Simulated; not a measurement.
From Si/Cl in equilibrium back to pressure p: gas equilibrium in the Si-H-Cl system over solid silicon: deposition, etching and selectivity. Computed by a small Python program. Command: `OMP_NUM_THREADS=1 python calculate.py 3000301 3000302 out.jsonl sicl inv`. One thread of a shared host (Intel(R) Xeon(R) Processor @ 2.30GHz), about 0.3 s of CPU time with the checks.

Ideal gas over pure silicon; species H2, HCl, SiCl4, SiHCl3, SiH2Cl2, SiCl2; Cl2 and SiH4 are negligible. Pressures in bar.

Inputs (values chosen for the exercise, modelled on the Si-H-Cl system):
```
quantity                        value  unit
temperature T                    1440     K
source per H2 in the feed y_s  0.0026     -
HCl per H2 in the feed y_h       0.03     -
start: log10 p(HCl)/bar            -3     -
largest number of steps            60     -
```

Silicon source: SiCl4.

dH of formation from Si, H2, Cl2 (kJ/mol): HCl -93.98, SiCl4 -661.9, SiHCl3 -496.5, SiH2Cl2 -324.4, SiCl2 -171.7

dS of formation (J/(mol K)): HCl 6.09, SiCl4 -128, SiHCl3 -102, SiH2Cl2 -94.5, SiCl2 35.1

Constants: R = 8.314462618 J/(mol K).

Method:
- Per H2: Cl = 4 y_s + y_h, H = 2 + y_h, Si = y_s. Cl/H is conserved; Si/Cl is not.
- K_i = exp[-(dH_i - T dS_i)/(R T)]. Eliminating Cl2 with HCl, a species SiH_a Cl_c has p = K_i K_HCl^(-c) p(HCl)^c p(H2)^((a - c)/2) =: Q_i p(HCl)^c p(H2)^((a - c)/2).
- Two unknowns: for a trial p(HCl), p(H2) follows from the sum of pressures = p; the residual is r = log10[(sum c p)/(2 p(H2) + sum a p)] - log10(Cl/H), the sums running over all species with c chlorine and a hydrogen atoms, HCl included.
- Newton steps in log10 p(HCl) with a backward difference of 1e-6; where no p(H2) fits (a dash) the trial is lowered by 0.5 and later steps stay below it, by halving; the larger root for p(H2) is taken; stop at |r| < 1e-10.
- (Si/Cl) in equilibrium = sum of silicon species/(sum c p). Yield = 1 - (Si/Cl)eq/(Si/Cl)feed: positive for deposition, negative for etching. The feed is at the boundary when y_s/(Cl per H2) equals the equilibrium ratio.

Task: A run gave the result below. Find the pressure p, known to lie between 0.22 and 0.5 bar.

Si/Cl in equilibrium = 0.1083292

Result:

Each step takes the trial c = (a f_b - b f_a)/(f_b - f_a), f being the result less the target and a, b, c the logarithms of the listed values; c replaces end b, the old b replaces a if the sign of f changed, and otherwise f_a is halved.

Scan of the range:
```
pressure p (bar)  Si/Cl in equilibrium
0.220                         0.106938
0.252                         0.107458
0.289                         0.108050
0.332                         0.108728
0.380                         0.109471
0.436                         0.110320
0.500                         0.111268
```

False position (Illinois rule, in the logarithm of the input) inside the bracket:
```
step     end a     end b     trial  Si/Cl in equilibrium
1     0.289000  0.332000  0.305970              0.108319
2     0.332000  0.305970  0.306577              0.108329
3     0.332000  0.306577  0.306618              0.108330
4     0.306577  0.306618  0.306598              0.108329
```

Si/Cl in equilibrium rises at every point of a 13-point scan of the range (every second point is shown), so one value fits; it is bracketed by 0.289 and 0.332. Answer: pressure p = 0.3066 bar.
